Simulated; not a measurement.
Inputs raised by 5 %, one at a time: silicon, its oxide and volatile SiO: active and passive oxidation, oxide removal in vacuum and hydrogen. Computed by a small Python program. Command: `OMP_NUM_THREADS=1 python calculate.py 3013120 3013121 out.jsonl sioeq sens`. One thread of a shared host (Intel(R) Xeon(R) Processor @ 2.30GHz), about 0.01 s of CPU time with the checks.

Ideal gases, pure solids, standard pressure 1e5 Pa; N_Si = 49.9 atoms/nm^3, N_ox = 22.1 SiO2/nm^3, masses SiO 44.085 u and O2 31.998 u.

Inputs (values chosen for the exercise, modelled on the Si-O-H system):
```
quantity                                             value       unit
dH of Si + SiO2 -> 2 SiO(g)                          698.1     kJ/mol
dS of Si + SiO2 -> 2 SiO(g)                            329  J/(mol K)
temperature T                                         1110          K
total pressure p                                     10000         Pa
oxidant fraction y                                      26        ppm
gas diffusivity of the oxidant at 273 K and 1e5 Pa    0.86     cm^2/s
diffusivity ratio D(SiO)/D(oxidant)                   0.65          -
boundary layer delta                                   1.2         cm
oxide thickness d                                      1.7         nm
evaporation coefficient alpha of SiO                0.0053          -
```

Ambient: H2O in hydrogen.

Constants: R = 8.314462618 J/(mol K); u = 1.6605390666e-27 kg; k_B = 1.380649e-23 J/K.

Method:
- At the Si/SiO2 contact p_eq(SiO) = 1e5 Pa x exp[-(dH - T dS)/(2 R T)]. Free evaporation: flux = alpha p_eq/sqrt(2 pi M k_B T); two SiO remove one SiO2, so the oxide thins at flux/(2 N_ox).
- Wagner's model: across one boundary layer the oxidant flows in and SiO out, Si + H2O -> SiO + H2, so p_SiO(surface) = p_ox/ratio of diffusivities. Oxide forms when this reaches p_eq: p_c = [D(SiO)/D(ox)] p_eq. D = D0 (T/273)^1.75 (1e5/p); etch rate when active = D p_ox/(delta k_B T N_Si). The oxidant pressure at the surface is taken as zero.
- p_ox = y p.

Runs; columns: (1) input moved; (2) from; (3) to; (4) p_eq(SiO) (Pa); (5) critical pressure p_c (Pa); (6) temperature above which the surface stays bare (K); (7) p_ox/p_c:
```
(1)                                         (2)       (3)       (4)       (5)   (6)    (7)
base run                                      -         -  0.001469  0.000955  1303  272.3
dS of Si + SiO2 -> 2 SiO(g) (J/(mol K))     329    345.45  0.003951  0.002568  1264  101.2
temperature T (K)                          1110    1165.5  0.008897  0.005783  1303   45.0
total pressure p (Pa)                     10000     10500  0.001469  0.000955  1305  285.9
oxidant fraction y (ppm)                     26      27.3  0.001469  0.000955  1305  285.9
diffusivity ratio D(SiO)/D(oxidant)        0.65    0.6825  0.001469  0.001003  1301  259.3
evaporation coefficient alpha of SiO     0.0053  0.005565  0.001469  0.000955  1303  272.3
oxide thickness d (nm)                      1.7     1.785  0.001469  0.000955  1303  272.3
```

Exponents ln(y'/y) / ln(x'/x):
```
input                                 p_eq(SiO)  critical pressure p_c  temperature above which the surface stays bare  p_ox/p_c
dS of Si + SiO2 -> 2 SiO(g)              20.275                 20.275                                          -0.620   -20.275
temperature T                            36.913                 36.913                                           0.000   -36.913
total pressure p                          0.000                  0.000                                           0.031     1.000
oxidant fraction y                        0.000                  0.000                                           0.031     1.000
diffusivity ratio D(SiO)/D(oxidant)       0.000                  1.000                                          -0.031    -1.000
evaporation coefficient alpha of SiO      0.000                  0.000                                           0.000     0.000
oxide thickness d                         0.000                  0.000                                           0.000     0.000
```

Among the inputs moved here: p_eq(SiO) answers most in size to temperature T (exponent +36.913), next to dS of Si + SiO2 -> 2 SiO(g) (+20.275); its exponent is below 0.0005 for total pressure p, oxidant fraction y, diffusivity ratio D(SiO)/D(oxidant), evaporation coefficient alpha of SiO, oxide thickness d. Critical pressure p_c answers most in size to temperature T (exponent +36.913), next to dS of Si + SiO2 -> 2 SiO(g) (+20.275); its exponent is below 0.0005 for total pressure p, oxidant fraction y, evaporation coefficient alpha of SiO, oxide thickness d. Temperature above which the surface stays bare answers most in size to dS of Si + SiO2 -> 2 SiO(g) (exponent -0.620), next to total pressure p (+0.031); its exponent is below 0.0005 for temperature T, evaporation coefficient alpha of SiO, oxide thickness d. p_ox/p_c answers most in size to temperature T (exponent -36.913), next to dS of Si + SiO2 -> 2 SiO(g) (-20.275); its exponent is below 0.0005 for evaporation coefficient alpha of SiO, oxide thickness d.
